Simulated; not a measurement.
## Repeaters on a long line

k repeaters of size h (resistance R0/h, input and output capacitance h C0 each) cut the line into k parts: t = k [0.69 (R0/h)(c Lr/k + 2 h C0) + 0.38 r c (Lr/k)^2 + 0.69 r (Lr/k) h C0]. The best size is h = sqrt(R0 c/(r C0)) for any k. Switched capacitance c Lr + 2 k h C0.

Values chosen for this exercise:
```
symbol,value,unit,meaning
R0,5500,ohm,resistance of a unit repeater
C0,0.076,fF,input capacitance of a unit repeater
Lr,310,um,length of the long line
```

r = 281.112 ohm/um
c = 0.0743752 fF/um

The same in every row: best h = 4.3757.

Results:
```
k,t at best h (ps),t at h/2 (ps),capacitance at best h (fF),capacitance at h/2 (fF)
1,804.08,814.08,23.721,23.389
5,195.58,205.58,26.382,24.719
18,92.793,102.79,35.028,29.042
27,83.846,93.844,41.014,32.035
36,81.968,91.966,47.000,35.028
51,84.383,94.381,56.977,40.017
73,92.561,102.56,71.609,47.333
109,109.87,119.87,95.553,59.305
```

Estimate the missing row, k = 11.

Computed row:
```
k,t at best h (ps),t at h/2 (ps),capacitance at best h (fF),capacitance at h/2 (fF)
11,115.75,125.75,30.372,26.714
```

With this row back in the table: The delay goes from 804 through a minimum of 82.0 (at k = 36 among the rows listed) to 110 ps; the continuous optimum is k = Lr sqrt(0.38 r c/(1.38 R0 C0)) = 36.4. At the best row, halving their size costs 12.2 % in delay and saves 25.5 % of the switched capacitance.

A small program, about 0.01 s, one thread, Intel Xeon 2.30GHz (shared host): `OMP_NUM_THREADS=1 python calculate.py 2100115 2100116 out.jsonl`
